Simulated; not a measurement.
Worked calculation: electron mobility of a polar semiconductor by Rode's iterative solution of the Boltzmann equation. Computed by a small Python program that keeps every step. Command: `OMP_NUM_THREADS=1 python calculate.py 3012613 3012614 out.jsonl rode walk`. One thread of a shared host (Intel(R) Xeon(R) Processor @ 2.30GHz), about 0.01 s of CPU time with the checks. Intermediate numbers are printed to about 6 digits and carried at full precision; extremes and crossings named in words are read from the listed rows.

The distribution is f(E) + e F l(E) (-df/dE) cos(theta) for a weak field F, theta counted from the force; l(E) is a mean free path. Elastic processes enter by their momentum rate, polar optical phonons by out- and in-scattering terms. One valley only: where upper valleys lie close, measured mobilities are lower. The density n is prescribed, even where a narrow-gap material would have more intrinsic carriers.

Inputs (values chosen for the exercise, modelled on Ga2O3):

| quantity | value | unit |
|---|---|---|
| effective mass m | 0.283 | m_0 |
| static permittivity eps_s | 10.2 | - |
| high-frequency permittivity eps_inf | 3.6 | - |
| density rho | 5880 | kg/m^3 |
| sound velocity v_l | 6960 | m/s |
| acoustic deformation potential D_A | 7.3 | eV |
| optical phonon energy hbar w | 44.3 | meV |
| electron density n | 3.2e+17 | 1/cm^3 |
| compensation ratio C | 0 | - |
| temperature T | 300 | K |
| grid points per phonon energy s | 8 | - |
| iteration cap | 200 | - |

Band: parabolic. Elastic processes: acoustic, impurity.

Constants: k_B = 8.617333262e-05 eV/K; m_0 = 9.1093837015e-31 kg; e = 1.602176634e-19 C; hbar = 1.054571817e-34 J s; eps_0 = 8.8541878128e-12 F/m; k_B = 1.380649e-23 J/K; hbar = 6.582119569e-16 eV s.

## Fermi level and screening

Parabolic band: E = hbar^2 k^2/(2 m), speed v = hbar k/m, states per spin, volume and energy g(E) = m k/(2 pi^2 hbar^2). Masses are multiplied by m_0 and all formulas are in SI units. The reduced Fermi level eta = E_F/(k_B T) solves n = 2 Z int g f dE with f = 1/(1 + exp(x - eta)) (Z = 1 unless valleys are given); screening length L_s = sqrt(eps_s eps_0 k_B T/(e^2 dn/deta)), dn/deta = 2 Z int g f (1 - f) dE. Integrals over x = E/(k_B T) use 160 Gauss-Legendre points in u = sqrt(x) from 0 to sqrt(max(eta, 0) + 32). N_I = n (1 + C)/(1 - C).

reduced Fermi level eta = -2.43869

screening length L_s = 6.84832 nm

ionised impurity density N_I = 3.20e+17 1/cm^3

## Rates on one ladder of the grid

Phonon occupation N_q = 1/(exp(hbar w/(k_B T)) - 1). Acoustic deformation potential (elastic, equipartition, absorption and emission together): 1/tau = 2 pi k_B T D_A^2 g(E)/(hbar rho v_l^2). Singly charged impurities, momentum relaxation: 1/tau = N_I e^4 m (1 + 2 alpha E) Phi/(8 pi (eps_s eps_0)^2 hbar^3 k^3), with alpha = 0 for a parabolic band. Brooks-Herring: Phi = ln(1 + b) - b/(1 + b), b = 4 k^2 L_s^2. Polar optical, unscreened: W = e^2 w (1/eps_inf - 1/eps_s) m (1 + 2 alpha E') ln|(k + k')/(k - k')| / (4 pi eps_0 hbar^2 k), times N_q for absorption (E' = E + hbar w) and N_q + 1 for emission (E' = E - hbar w > 0), with alpha = 0 for a parabolic band; mean cosine of the angle <cos> = (k^2 + k'^2)/(2 k k') - 1/ln|(k + k')/(k - k')|. Energy grid E_j = (j + 1/2) hbar w/s, j = 0, 1, ..., up to (max(eta, 0) + 18) k_B T, so that E_j +/- hbar w are grid points; l = 0 beyond the grid; integrals are sums times the spacing. With f' = f(E'): out-scattering S_o = sum over absorption and emission of W (1 - f')/(1 - f); nu = sum of elastic rates; the in-scattering weights are c+ = W_abs <cos> (1 - f')/(1 - f) for E' = E + hbar w and c- likewise for emission.

Points j = s/2, s/2 + s, ... (the first seven rungs, or as many as the grid holds), rates in 1e12/s:

| E (meV) | v (m/s) | nu | S_o | c+ | c- |
|---|---|---|---|---|---|
| 24.919 | 175993 | 7.99180 | 47.070 | 19.3921 | 0.000 |
| 69.219 | 293322 | 3.19947 | 190.304 | 23.1128 | 61.198 |
| 113.519 | 375635 | 2.46837 | 217.917 | 23.7605 | 99.170 |
| 157.819 | 442906 | 2.29113 | 218.549 | 23.7214 | 111.622 |
| 202.119 | 501229 | 2.27659 | 214.186 | 23.4525 | 116.275 |
| 246.419 | 553438 | 2.32530 | 208.819 | 23.1015 | 117.852 |
| 290.719 | 601131 | 2.40213 | 203.458 | 22.7265 | 118.017 |

Points one phonon energy apart are coupled only to each other, so the grid falls into s independent ladders.

## The first two iterations on one ladder of the grid

Iteration: l_new(E) = [v(E) + c+ l(E + hbar w) + c- l(E - hbar w)]/(nu + S_o), from l = 0.

l after iteration 1 (nm): 3.19630  1.51585  1.70445  2.00555  2.31554  2.62114  2.92010

l after iteration 2 (all rungs but the last shown) (nm): 3.73016  2.73030  2.60278  3.11577  3.67683  4.23308

In-scattering lengthens l on the lowest rung by 16.7 % and on the second by 80.1 % in this step.

## The whole iteration

mu = e sum g v l f (1 - f) / (3 k_B T sum g f) over the grid; stop when mu changes by less than 1e-8 of itself.

Course of the iteration:

| iteration | mu (cm^2/(V s)) | relative change |
|---|---|---|
| 1 | 61.8102 | 1.00000e+00 |
| 2 | 80.9391 | 2.36336e-01 |
| 3 | 91.2213 | 1.12718e-01 |
| 4 | 94.9169 | 3.89346e-02 |
| 5 | 96.9717 | 2.11894e-02 |
| 6 | 97.7372 | 7.83234e-03 |
| 7 | 98.1727 | 4.43652e-03 |
| ... | ... | ... |
| 19 | 98.5079 | 6.33302e-07 |
| 20 | 98.5079 | 2.43918e-07 |
| 21 | 98.5079 | 1.50497e-07 |
| 22 | 98.5079 | 5.79556e-08 |
| 23 | 98.5079 | 3.59869e-08 |
| 24 | 98.5079 | 1.38527e-08 |
| 25 | 98.5079 | 8.65081e-09 |

mobility mu = 98.5079 cm^2/(V s)

iterations = 25

Converged in 25 iterations; mu rises at every step, from 61.81 to 98.51, since each step returns more of the forward-scattered current.

## Approximations against the iterative solution

Self-energy RTA: l = v/(nu + S_o), the first iteration. Momentum RTA: l = v/(nu + S_o - c+ v(E + hbar w)/v - c- v(E - hbar w)/v), listed only where the denominator is positive on the whole grid. The polar-only value solves the same system with nu = 0; the elastic value takes l = v/nu.

Mobilities:

| method | mu (cm^2/(V s)) | deviation (%) |
|---|---|---|
| iterative solution | 98.51 | 0.00 |
| self-energy RTA | 61.81 | -37.25 |
| momentum RTA | 133.83 | 35.86 |
| polar phonons alone, exact | 113.92 | 15.65 |
| elastic processes alone | 1637.96 | 1562.77 |
| Matthiessen's rule on the last two | 106.51 | 8.13 |

self-energy RTA mobility = 61.8102 cm^2/(V s)

polar-phonon mobility = 113.922 cm^2/(V s)

elastic mobility = 1637.96 cm^2/(V s)

error of the self-energy RTA = -37.2535 %

The self-energy RTA is 37.3 % low: it counts every polar event as a full loss of current, though forward events keep part of it. Here hbar w/k_B T = 1.71. Matthiessen's rule is 8.1 % high. The momentum RTA deviates by +35.9 %.

Checks made by the program: iterated mobility against a direct solution of the banded linear system (relative difference 7e-09).
